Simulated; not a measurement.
Changing the time t: interstitial-substitutional diffusion of a fast metal impurity in a wafer (kick-out and dissociative mechanisms). Computed by a small Python program. Command: `OMP_NUM_THREADS=1 python calculate.py 3024892 3024893 out.jsonl kickout sweep`. One thread of a shared host (Intel(R) Xeon(R) Processor @ 2.30GHz), about 0.9 s of CPU time with the checks.

The metal moves as an interstitial A_i and dissolves on lattice sites either by kicking out a self-interstitial (A_i = A_s + I) or by filling a vacancy (A_i + V = A_s). With A_i at its solubility, local equilibrium and c = C_s/C_s*, self-interstitials and vacancies obey C_I/C_I* = 1/c and C_V/C_V* = c.

Inputs (values chosen for the exercise, loosely like those of a heavy transition metal in silicon):
```
quantity                            value      unit
prefactor of D_i C_i*             4.9e+22  1/(cm s)
energy of D_i C_i*                   3.13        eV
prefactor of D_I C_I*             1.8e+26  1/(cm s)
energy of D_I C_I*                   4.98        eV
prefactor of D_V C_V*             4.6e+22  1/(cm s)
energy of D_V C_V*                   4.14        eV
prefactor of the solubility C_s*  3.4e+24    1/cm^3
energy of C_s*                       2.09        eV
temperature T                        1050         C
wafer thickness d                     775        um
```

Constants: k_B = 8.617333262e-05 eV/K.

Method:
- Each transport product and the solubility is prefactor x exp(-energy/(k_B T)). D_A = D_i C_i*/C_s*, D_K = D_I C_I*/C_s*, D_F = D_V C_V*/C_s*.
- Temperatures in kelvin are T(C) + 273.15.
- Pure kick-out: the centre rises as c_m = (2/d) sqrt(pi D_K t) while c_m is small. Pure dissociative or sink-rich cases give erfc profiles with depth 2 sqrt(D_F t) or 2 sqrt(D_A t). The short time that the interstitial metal needs to fill the wafer is neglected.
- In defect-free silicon dc/dt = d/dx [(D_K/c^2 + D_F) dc/dx], c = 1 at both faces.
- Numerical solution on half the wafer: 70 cells graded towards the face (edges at (d/2)(j/70)^2.5), flux = -gradient of the potential u = -D_K/c + D_F c, start c = 1e-4, stiff integration with tolerance 1e-6; results hold three digits (further zeros are padding). Metal per area = 2 C_s* x integral of c over the half wafer.

One run for each value:
```
time t (s)  centre value c, numerical  centre value c_m, closed form  metal dissolved per area (1/cm^2)
5.7                           0.00249                       0.002490                           2.03e+13
18                            0.00443                       0.004425                           3.43e+13
55                            0.00773                       0.007735                           5.71e+13
530                           0.02400                       0.024013                           1.57e+14
1600                          0.04170                       0.041722                           2.54e+14
5100                          0.07430                       0.074489                           4.16e+14
```

Give the missing row, time t (s) = 170.

Computed row:
```
time t (s)  centre value c, numerical  centre value c_m, closed form  metal dissolved per area (1/cm^2)
170                           0.01360                       0.013600                           9.48e+13
```

Interpolating between the two neighbouring rows (the first column on a logarithmic scale, the others too where they are positive) misses most in metal dissolved per area (1/cm^2), by 0.32 %. Over the rows, centre value c, numerical rises from 0.00249 to 0.0743 (exponent d ln y / d ln x about 0.50 throughout); centre value c_m, closed form rises from 0.00249 to 0.0745 (exponent d ln y / d ln x about 0.50 throughout); metal dissolved per area (1/cm^2) rises from 2.03e13 to 4.16e14 (exponent d ln y / d ln x 0.46 between the first rows and 0.43 between the last). The exponent of centre value c, numerical stays at 0.50: the kick-out law. At the low end the exponent of metal dissolved per area is 0.46, close to 0.50: diffusive uptake.

Caution (rows 5.70, 18.0): D_K/(D_A c) at the centre exceeds 0.05: the metal interstitials fall below their solubility there, and the model gives c too high by about D_K/D_A.
